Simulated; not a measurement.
From tunnel current density back to effective doping N: band-to-band tunnelling and avalanche in a reverse-biased abrupt junction. Computed by a small Python program. Command: `OMP_NUM_THREADS=1 python calculate.py 3011564 3011565 out.jsonl zener inv`. One thread of a shared host (Intel(R) Xeon(R) Processor @ 2.30GHz), about 0.02 s of CPU time with the checks.

Direct Kane tunnelling in the local field (for indirect gaps the mass is an effective fit) and one ionisation coefficient for both carriers. N is the doping of the light side, or N_A N_D/(N_A + N_D) for the symmetric junction; the built-in voltage is taken as E_g/e.

Inputs (values chosen for the exercise, modelled on GaAs):
```
quantity                                     value    unit
band gap at 300 K, E_g                        1.45      eV
gap narrowing with temperature, -dE_g/dT      0.47   meV/K
reduced tunnelling mass m_r                  0.057     m_0
permittivity eps                              12.9       -
ionisation prefactor a                     3.2e+06    1/cm
ionisation field at 300 K, b              1.97e+06    V/cm
relative rise of b with temperature            4.3  1e-4/K
reverse bias V_R                               3.7       V
temperature T                                  400       K
```

Junction: symmetric.

Constants: eps_0 = 8.8541878128e-12 F/m; e = 1.602176634e-19 C; m_0 = 9.1093837015e-31 kg; hbar = 1.054571817e-34 J s.

Method:
- E_g(T) = E_g - (T - 300 K)(-dE_g/dT); b(T) = b [1 + (rise)(T - 300 K)]; w = sqrt(2 eps eps_0 (V_R + E_g/e)/(e N)); F_m = 2 (V_R + E_g/e)/w; the field falls linearly from F_m to 0 on both sides.
- Kane: G(F) = A F^2 exp(-B/F), A = e^2 sqrt(m_r)/(18 pi hbar^2 sqrt(E_g)), B = pi sqrt(m_r) E_g^(3/2)/(2 e hbar), SI units; J = e int G dx x V_R/(V_R + E_g/e), the last factor making J vanish at zero bias; int G dx = (w/F_m) int_0^F_m G dF by 64 Gauss-Legendre points.
- Avalanche: I = (w/F_m) int_0^F_m a exp(-b/F) dF by 64 Gauss-Legendre points, M = 1/(1 - I), breakdown at I = 1.

Task: A run gave the result below. Find the effective doping N, known to lie between 5.5e+17 and 2e+18 1/cm^3.

tunnel current density = 0.1050189 A/cm^2

Result:

Each step takes the trial c = (a f_b - b f_a)/(f_b - f_a), f being the result less the target and a, b, c the logarithms of the listed values; c replaces end b, the old b replaces a if the sign of f changed, and otherwise f_a is halved.

Scan of the range:
```
effective doping N (1/cm^3)  tunnel current density (A/cm^2)
5.50e+17                                         6.27683e-05
6.82e+17                                         1.02726e-03
8.46e+17                                         1.29415e-02
1.05e+18                                         1.28975e-01
1.30e+18                                         1.01205e+00
1.61e+18                                         6.58035e+00
2.00e+18                                         3.68684e+01
```

False position (Illinois rule, in the logarithm of the input) inside the bracket:
```
step        end a        end b        trial  tunnel current density (A/cm^2)
1     8.46000e+17  1.05000e+18  1.00420e+18                         0.081731
2     1.05000e+18  1.00420e+18  1.02652e+18                         0.102459
3     1.05000e+18  1.02652e+18  1.03062e+18                         0.106715
4     1.02652e+18  1.03062e+18  1.02898e+18                         0.104999
5     1.03062e+18  1.02898e+18  1.02900e+18                         0.105019
6     1.03062e+18  1.02900e+18  1.02900e+18                         0.105019
7     1.02900e+18  1.02900e+18  1.02900e+18                         0.105019
```

Tunnel current density rises at every point of a 13-point scan of the range (every second point is shown), so one value fits; it is bracketed by 8.46e17 and 1.05e18. Answer: effective doping N = 1.029e18 1/cm^3.

Caution: the bias lies beyond avalanche breakdown (I > 1), so the junction cannot hold it.
